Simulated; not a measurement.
Changing the growth time t: liquidus of a compound AB in a simple-solution melt, liquid-phase epitaxy and vapour pressures. Computed by a small Python program. Command: `OMP_NUM_THREADS=1 python calculate.py 3009122 3009123 out.jsonl liq35 sweep`. One thread of a shared host (Intel(R) Xeon(R) Processor @ 2.30GHz), about 0.01 s of CPU time with the checks.

x is the atom fraction of B in the melt. The melt is a simple solution: R T ln gamma_B = W (1 - x)^2, R T ln gamma_A = W x^2, W = a + b T. The solid AB is stoichiometric.

Inputs (values chosen for the exercise, modelled on GaAs for the melt):
```
quantity                        value       unit
melting point T_F                1511          K
entropy of fusion S_F              70  J/(mol K)
interaction a                    21.2     kJ/mol
interaction slope b             -36.5  J/(mol K)
saturation temperature T          961          K
step dT                           5.4          K
cooling rate c                   0.99      K/min
diffusivity in the melt D     3.9e-05     cm^2/s
molar volume of the melt V_L     12.3   cm^3/mol
lattice constant a0             5.653   angstrom
melt depth w                      9.1         mm
```

Growth programme: step cooling.

Constants: R = 8.314462618 J/(mol K); N_A = 6.02214076e+23 1/mol; k_B = 8.617333262e-05 eV/K.

Method:
- Liquidus (Vieland): f(x) = R T ln[4 x (1 - x)] + 2 W (1/2 - x)^2 + S_F (T_F - T) = 0.
- Newton steps with f' = (1 - 2x)[R T/(x (1 - x)) - 2 W], from the dilute estimate x = (1/4) exp[-(S_F (T_F - T) + W/2)/(R T)]; stop below 1e-13; f under 1e-6 shown as 0.
- dx/dT = -(df/dT)/f', df/dT = R ln[4 x (1 - x)] + 2 b (1/2 - x)^2 - S_F, f' = (1 - 2x)[R T/(x (1 - x)) - 2 W]. Concentrations: C_L = x N_A/V_L in the melt, C_S = 4/a0^3 in the solid; m = dT/dC_L.
- Semi-infinite melt (Hsieh): step d = 2 dT sqrt(D t/pi)/(C_S m); ramp d = (4/3) c sqrt(D/pi) t^(3/2)/(C_S m); supercooling is their sum. A melt of depth w can give at most w (undercooling)/(C_S m).

One run for each value:
```
growth time t (min)  thickness d (micrometre)  largest thickness from this melt (micrometre)  sqrt(D t)/w
0.1                                     0.147                                          7.731       0.0168
0.22                                    0.218                                          7.731       0.0249
0.49                                    0.325                                          7.731       0.0372
1.1                                     0.486                                          7.731       0.0558
2.4                                     0.718                                          7.731       0.0824
5.4                                     1.078                                          7.731       0.1235
12                                      1.606                                          7.731       0.1841
27                                      2.410                                          7.731       0.2762
60                                      3.592                                          7.731       0.4118
```

What does the table show, and why?

Over the rows, thickness d (micrometre) rises from 0.147 to 3.59 (exponent d ln y / d ln x about 0.50 throughout); largest thickness from this melt (micrometre) does not change; sqrt(D t)/w rises from 0.0168 to 0.412 (exponent d ln y / d ln x about 0.50 throughout). The exponent of thickness d stays at 0.50: step cooling.

Extremes, crossings and ranges named in words are read from the listed rows.
